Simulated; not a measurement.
Changing the depth of the damage R_p: transient enhanced diffusion after implantation: plus-n interstitials, dissolving clusters and loss to the surface. Computed by a small Python program. Command: `OMP_NUM_THREADS=1 python calculate.py 3024230 3024231 out.jsonl ted sweep`. One thread of a shared host (Intel(R) Xeon(R) Processor @ 2.30GHz), about 0.01 s of CPU time with the checks.

The implant leaves n Q interstitials in clusters at depth R_p. While clusters last they hold the free interstitials at a supersaturation S = C_I/C_I*; interstitials drain to the surface, and the part f_I of the dopant diffusion that uses interstitials speeds up in proportion to S.

Inputs (values chosen for the exercise, modelled on phosphorus in silicon):
```
quantity                                        value      unit
dopant prefactor D0                              4.77    cm^2/s
dopant activation energy E                       3.71        eV
interstitial share f_I of the diffusion             1         -
prefactor of D_I C_I*                         1.7e+26  1/(cm s)
activation energy of D_I C_I*                    4.97        eV
prefactor S0 of the supersaturation           8.5e-05         -
energy E_S of the supersaturation                1.58        eV
implant dose Q                                1.7e+14    1/cm^2
interstitials kept per ion n                        1         -
surface recombination length L_s                   15        nm
starting width of the dopant profile sigma_0       16        nm
anneal (peak) temperature T                      1075         C
ramp rate                                         100       C/s
```

Anneal: spike.

Constants: k_B = 8.617333262e-05 eV/K.

Method:
- D* = D0 exp(-E/(k_B T)); D_I C_I* = P0 exp(-E_I/(k_B T)); S = 1 + S0 exp(E_S/(k_B T)); flux to the surface J = D_I C_I* (S - 1)/(R_p + L_s); D/D* = f_I S + (1 - f_I)/S, taking vacancies as depleted to 1/S. 1 nm = 1e-7 cm.
- Temperatures in kelvin are T(C) + 273.15.
- The clusters last tau = n Q/J. If they dissolve fully at this T, the extra budget is (D/D* - 1) D* tau.
- Spike: T rises from 600 C to the peak at the ramp rate and falls back at a third of that rate, without hold. Trapezoid rule with 4000 equal temperature steps each way. Integrate dN/dt = -J while N > 0 from N = n Q, and d(Dt)/dt = D* (D/D*) while N > 0, D* afterwards; sigma^2 = sigma_0^2 + 2 (Dt).

One run for each value:
```
depth of the damage R_p (nm)  duration tau (s)  extra budget if complete (cm^2)  final width sigma (nm)
2.0                                      0.094                        4.161e-13                   22.24
4.1                                      0.106                        4.675e-13                   22.63
8.4                                      0.130                        5.728e-13                   23.35
17.0                                     0.177                        7.833e-13                   24.61
35.0                                     0.277                        1.224e-12                   26.77
72.0                                     0.482                        2.130e-12                   30.14
150.0                                    0.914                        4.039e-12                   36.38
300.0                                    1.745                        7.710e-12                   51.29
```

Describe and explain the trends.

Over the rows, duration tau (s) rises from 0.0942 to 1.74 (exponent d ln y / d ln x 0.16 between the first rows and 0.93 between the last); extra budget if complete (cm^2) rises from 4.16e-13 to 7.71e-12 (exponent d ln y / d ln x 0.16 between the first rows and 0.93 between the last); final width sigma (nm) rises from 22.2 to 51.3 (exponent d ln y / d ln x 0.024 between the first rows and 0.50 between the last). Both scale with R_p + L_s, so well below L_s = 15 nm a shallower implant gains little.

Caution (all rows): a constant S is a simplification: real clusters ripen, so S falls during the anneal; extrinsic diffusion, dopant clustering and the effect of the surface on the dopant profile are ignored.
